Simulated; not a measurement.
# Sublimation growth of silicon carbide: vapour species, transport through an inert gas, growth rate and heat balance, step by step

A worked calculation. Computed by a small Python program that keeps every step. Command: `OMP_NUM_THREADS=1 python calculate.py 3120946 3120947 out.jsonl pvt walk`. One thread of a shared host (Intel(R) Xeon(R) Processor @ 2.30GHz), about 0.01 s of CPU time with the checks. Intermediate numbers are printed to about 5 digits and carried at full precision; extremes and crossings named in words are read from the listed rows.

One-dimensional transport from source to seed; both surfaces are in equilibrium with SiC and carbon. Silicon is in excess in the vapour, so the carbon flux sets the growth. Molar volume of SiC 12.47 cm^3/mol; masses 28.09, 68.18 and 52.11 g/mol for Si, Si2C and SiC2.

Inputs (values chosen for the exercise, of the order of those over SiC in contact with graphite): A(Si) = 12.83; B(Si) = 27500 K; A(Si2C) = 14.93; B(Si2C) = 34220 K; A(SiC2) = 15.16; B(SiC2) = 34120 K; seed temperature T = 2290 K; source less seed temperature = 17 K; gap L = 5.5 cm; inert gas pressure p = 1500 Pa; diffusivity at 273 K and 1e5 Pa = 0.16 cm^2/s; temperature exponent of D = 1.75; sticking coefficient alpha = 0.061; thermal conductivity of the crystal = 0.23 W/(cm K); heat released per mole of SiC = 583 kJ/mol; boule length = 3.3 cm.

Constants: k_B = 1.380649e-23 J/K; u = 1.6605390666e-27 kg; N_A = 6.02214076e+23 1/mol.

## Vapour at seed and source

log10(p_i/Pa) = A_i - B_i/T. Si/C = (p_Si + 2 p_Si2C + p_SiC2)/(p_Si2C + 2 p_SiC2); the carbon carried is p_Si2C + 2 p_SiC2.

pressures at the seed (Pa): Si 6.6262, Si2C 0.9700, SiC2 1.8215

pressures at the source (Pa): Si 8.1238, Si2C 1.2499, SiC2 2.3455

Si/C in the vapour at the seed = 2.2518

total at the source = 11.719 Pa

ratio of carbon carried, source over seed = 1.2878

Si is the main species at the seed.

## Transport and growth rate

D = D0 (T_m/273)^n (1e5/p) at the mean temperature T_m. Flux of species i: J_i = (p_source - p_seed)/(R_d + R_i), R_d = k_B T_m L/D, R_i = 2 sqrt(2 pi m_i k_B T_m)/alpha for the two surfaces. Growth rate = (J_Si2C + 2 J_SiC2) V_m/N_A. Excess silicon = (J_Si + 2 J_Si2C + J_SiC2)/(J_Si2C + 2 J_SiC2) - 1.

D = 443.89 cm^2/s

R_d/R_i for SiC2 = 9.1302

fluxes (1/(cm^2 s)): Si 3.5251e+15, Si2C 6.3266e+14, SiC2 1.2009e+15

growth rate = 0.0022621 mm/h

excess silicon per SiC grown = 0.97437

time for the boule at this rate = 14588 h

Diffusion through the gas limits the rate. These fluxes carry 0.97 silicon atoms per SiC beyond what growth needs; they must escape or react with the walls, and the source is left rich in carbon.

## Self-heating of the growth face

The heat of growth q = rate x heat/V_m must flow back through the boule and raises its face by q h/k. With the back of the boule held at T, the face sits at T + x where x = q(T + x, dT - x) h/k; other heat flows are left out.

heat of growth at the first rate = 0.0029377 W/cm^2

rise of the face x = 0.042058 K

rate with self-heating = 0.0022572 mm/h

loss of rate = 0.21854 %

## Pressure as the throttle

The formulas are those given above.

Against the inert gas pressure:
```
p (Pa)  D (cm^2/s)  R_d/R_i for SiC2  rate (mm/h)
10      6.6583e+04        6.0868e-02   2.1119e-02
30      2.2194e+04        1.8260e-01   1.8990e-02
100     6.6583e+03        6.0868e-01   1.4040e-02
300     2.2194e+03        1.8260e+00   8.0497e-03
1000    6.6583e+02        6.0868e+00   3.2295e-03
3000    2.2194e+02        1.8260e+01   1.1914e-03
10000   6.6583e+01        6.0868e+01   3.7131e-04
30000   2.2194e+01        1.8260e+02   1.2516e-04
80000   8.3229e+00        4.8694e+02   4.7100e-05
```

The exponent d ln(rate)/d ln p is -0.10 between the first rows and -1.00 between the last; R_d equals R_i at p = 160 Pa. At 8e4 Pa the rate is 0.015 of that at 1000 Pa, which is why a high pressure can hold growth back during heat-up. Rows with p below a few times 12 Pa, the vapour pressure of the source, are outside the dilute model.

Checks made by the program: small-dT limit of the rate against the derivative of the pressures (relative difference 7e-06).
